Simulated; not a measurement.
# Sublimation growth of silicon carbide: vapour species, transport through an inert gas, growth rate and heat balance, step by step

A worked calculation. Computed by a small Python program that keeps every step. Command: `OMP_NUM_THREADS=1 python calculate.py 3120866 3120867 out.jsonl pvt walk`. One thread of a shared host (Intel(R) Xeon(R) Processor @ 2.30GHz), about 0.01 s of CPU time with the checks. Intermediate numbers are printed to about 6 digits and carried at full precision; extremes and crossings named in words are read from the listed rows.

One-dimensional transport from source to seed; both surfaces are in equilibrium with SiC and carbon. Silicon is in excess in the vapour, so the carbon flux sets the growth. Molar volume of SiC 12.47 cm^3/mol; masses 28.09, 68.18 and 52.11 g/mol for Si, Si2C and SiC2.

Inputs (values chosen for the exercise, of the order of those over SiC in contact with graphite):
```
quantity                             value      unit
A(Si)                                12.81         -
B(Si)                                27480         K
A(Si2C)                              14.85         -
B(Si2C)                              34180         K
A(SiC2)                              15.12         -
B(SiC2)                              34120         K
seed temperature T                    2260         K
source less seed temperature            84         K
gap L                                  4.4        cm
inert gas pressure p                   160        Pa
diffusivity at 273 K and 1e5 Pa       0.13    cm^2/s
temperature exponent of D             1.64         -
sticking coefficient alpha               1         -
thermal conductivity of the crystal   0.24  W/(cm K)
heat released per mole of SiC          554    kJ/mol
boule length                           3.3        cm
```

Constants: k_B = 1.380649e-23 J/K; u = 1.6605390666e-27 kg; N_A = 6.02214076e+23 1/mol.

## Vapour at seed and source

log10(p_i/Pa) = A_i - B_i/T. Si/C = (p_Si + 2 p_Si2C + p_SiC2)/(p_Si2C + 2 p_SiC2); the carbon carried is p_Si2C + 2 p_SiC2.

pressures at the seed (Pa): Si 4.47412, Si2C 0.53224, SiC2 1.05355

pressures at the source (Pa): Si 12.2025, Si2C 1.8539, SiC2 3.6617

Si/C in the vapour at the seed = 2.49765

total at the source = 17.7182 Pa

ratio of carbon carried, source over seed = 3.47715

Si is the main species at the seed.

## Transport and growth rate

D = D0 (T_m/273)^n (1e5/p) at the mean temperature T_m. Flux of species i: J_i = (p_source - p_seed)/(R_d + R_i), R_d = k_B T_m L/D, R_i = 2 sqrt(2 pi m_i k_B T_m)/alpha for the two surfaces. Growth rate = (J_Si2C + 2 J_SiC2) V_m/N_A. Excess silicon = (J_Si + 2 J_Si2C + J_SiC2)/(J_Si2C + 2 J_SiC2) - 1.

D = 2681.45 cm^2/s

R_d/R_i for SiC2 = 19.8368

fluxes (1/(cm^2 s)): Si 1.42901e+17, Si2C 2.39610e+16, SiC2 4.76109e+16

growth rate = 0.0888446 mm/h

excess silicon per SiC grown = 1.00057

time for the boule at this rate = 371.435 h

Diffusion through the gas limits the rate. These fluxes carry 1.0 silicon atoms per SiC beyond what growth needs; they must escape or react with the walls, and the source is left rich in carbon.

## Self-heating of the growth face

The heat of growth q = rate x heat/V_m must flow back through the boule and raises its face by q h/k. With the back of the boule held at T, the face sits at T + x where x = q(T + x, dT - x) h/k; other heat flows are left out.

heat of growth at the first rate = 0.109641 W/cm^2

rise of the face x = 1.49370 K

rate with self-heating = 0.0880280 mm/h

loss of rate = 0.919200 %

## Pressure as the throttle

The formulas are those given above.

Against the inert gas pressure:
```
p (Pa)   D (cm^2/s)  R_d/R_i for SiC2  rate (mm/h)
10      4.29032e+04       1.23980e+00  8.17570e-01
30      1.43011e+04       3.71941e+00  3.90457e-01
100     4.29032e+03       1.23980e+01  1.38067e-01
300     1.43011e+03       3.71941e+01  4.84998e-02
1000    4.29032e+02       1.23980e+02  1.48294e-02
3000    1.43011e+02       3.71941e+02  4.97040e-03
10000   4.29032e+01       1.23980e+03  1.49401e-03
30000   1.43011e+01       3.71941e+03  4.98278e-04
80000   5.36290e+00       9.91842e+03  1.86886e-04
```

The exponent d ln(rate)/d ln p is -0.67 between the first rows and -1.00 between the last; R_d equals R_i at p = 8.1 Pa. At 8e4 Pa the rate is 0.013 of that at 1000 Pa, which is why a high pressure can hold growth back during heat-up. Rows with p below a few times 18 Pa, the vapour pressure of the source, are outside the dilute model.

Checks made by the program: small-dT limit of the rate against the derivative of the pressures (relative difference 7e-06).
